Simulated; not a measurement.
Non-radiative capture by multiphonon emission, one effective mode. Changing the temperature T. Computed by a small Python program. Command: `OMP_NUM_THREADS=1 python calculate.py 3024326 3024327 out.jsonl capture sweep`. One thread of a shared host (Intel(R) Xeon(R) Processor @ 2.30GHz), about 0.03 s of CPU time with the checks.

The initial state (free carrier plus empty centre) lies dE above the final state; both have the same frequency and are displaced by dQ.

Inputs (values chosen for the exercise, with mass, screening and phonons like those of beta-Ga2O3): energy released dE = 0.416 eV; phonon energy hbar omega = 30.2 meV; Huang-Rhys factor S = 2.68; electron-phonon coupling W = 0.0032 eV/(u^(1/2) angstrom); cell volume V = 920 angstrom^3; degeneracy g = 2; broadening b = 25 meV; carrier mass m = 2.9 m_0; dielectric constant eps = 10.3; defect density N_t = 3e+15 cm^-3.

Centre: attractive.

Constants: hbar^2/u = 4.18015928e-03 eV angstrom^2; k_B = 8.617333262e-05 eV/K; hbar = 6.582119569e-16 eV s; Ry = 13.605693123 eV; k_B = 1.380649e-23 J/K; m_0 = 9.1093837015e-31 kg.

Method:
- dQ = sqrt(2 S (hbar^2/u)/hbar omega); relaxation energy lambda = S hbar omega; phonons needed P = dE/hbar omega; classical barrier E_b = (dE - lambda)^2/(4 lambda); occupation n = 1/(exp(hbar omega/k_B T) - 1).
- Huang-Rhys weight for a net emission of p phonons: L_p = exp(-S (2n + 1)) ((n + 1)/n)^(p/2) I_p(2 S sqrt(n (n + 1))), I_p the modified Bessel function.
- M_p = sum_m w_m <m_i|Q|(m + p)_f>^2 with Q counted from the final minimum and Boltzmann weights w_m for m = 0..24; <m_i|Q|k_f> = sqrt((hbar^2/u)/(2 hbar omega)) [sqrt(k) <m|k-1> + sqrt(k+1) <m|k+1>], with overlaps of oscillators displaced by d = sqrt(2 S) summed on 1500 points from -16 to 16 + d.
- The delta function is a Gaussian of standard deviation b at dE - p hbar omega.
- C_0 = V (2 pi/hbar) g W^2 sum_p M_p Gaussian_p. The sum runs over the seven p from round(P) - 3 to round(P) + 3; 1 angstrom^3 = 1e-24 cm^3.
- Sommerfeld factor of an attractive centre: s(k) = 2 pi nu/(1 - exp(-2 pi nu)), nu = sqrt(Ry*/E), Ry* = Ry m/eps^2, averaged over (2/sqrt(pi)) sqrt(x) exp(-x) dx with x = E/k_B T = t^2 (trapezoid, t to 6 in steps of 0.01).
- C = s C_0; v = sqrt(3 k_B T/m); sigma = C/v; tau = 1/(C N_t).

One run for each value:
```
temperature T (K)  capture coefficient C (cm^3/s)  C_0 (cm^3/s)  Sommerfeld factor s  cross-section sigma (cm^2)
60                                      6.159e-12     1.024e-13                60.13                   2.008e-18
83                                      5.751e-12     1.125e-13                51.12                   1.594e-18
160                                     9.232e-12     2.507e-13                36.82                   1.843e-18
220                                     1.750e-11     5.572e-13                31.40                   2.979e-18
310                                     4.489e-11     1.697e-12                26.45                   6.440e-18
430                                     1.263e-10     5.624e-12                22.46                   1.538e-17
600                                     3.634e-10     1.911e-11                19.01                   3.746e-17
```

Give the missing row, temperature T (K) = 120.

Computed row:
```
temperature T (K)  capture coefficient C (cm^3/s)  C_0 (cm^3/s)  Sommerfeld factor s  cross-section sigma (cm^2)
120                                     6.573e-12     1.546e-13                42.52                   1.515e-18
```

Interpolating between the two neighbouring rows (the first column on a logarithmic scale, the others too where they are positive) misses most in capture coefficient C (cm^3/s), by 14 %. Over the rows, capture coefficient C (cm^3/s) goes from 6.16e-12 through a minimum among these rows, 5.75e-12 at 83.0, to 3.63e-10; C_0 (cm^3/s) rises from 1.02e-13 to 1.91e-11 (exponent d ln y / d ln x 0.29 between the first rows and 3.7 between the last); Sommerfeld factor s falls from 60.1 to 19.0 (exponent d ln y / d ln x about -0.50 throughout). The exponent of Sommerfeld factor s stays at -0.50: the attractive limit s = 4 sqrt(pi Ry*/k_B T). The classical barrier (dE - S hbar omega)^2/(4 S hbar omega) is 0.347 eV and hbar omega/k_B is 350 K; well below that temperature C_0 is the tunnelling rate from the lowest level.

Caution (all rows): the largest term is not the one nearest energy conservation, so C_0 depends strongly on the broadening b. Caution (all rows): the effective Bohr radius is under 10 angstrom, so the effective-mass Sommerfeld factor is rough.

Extremes, crossings and ranges named in words are read from the listed rows.
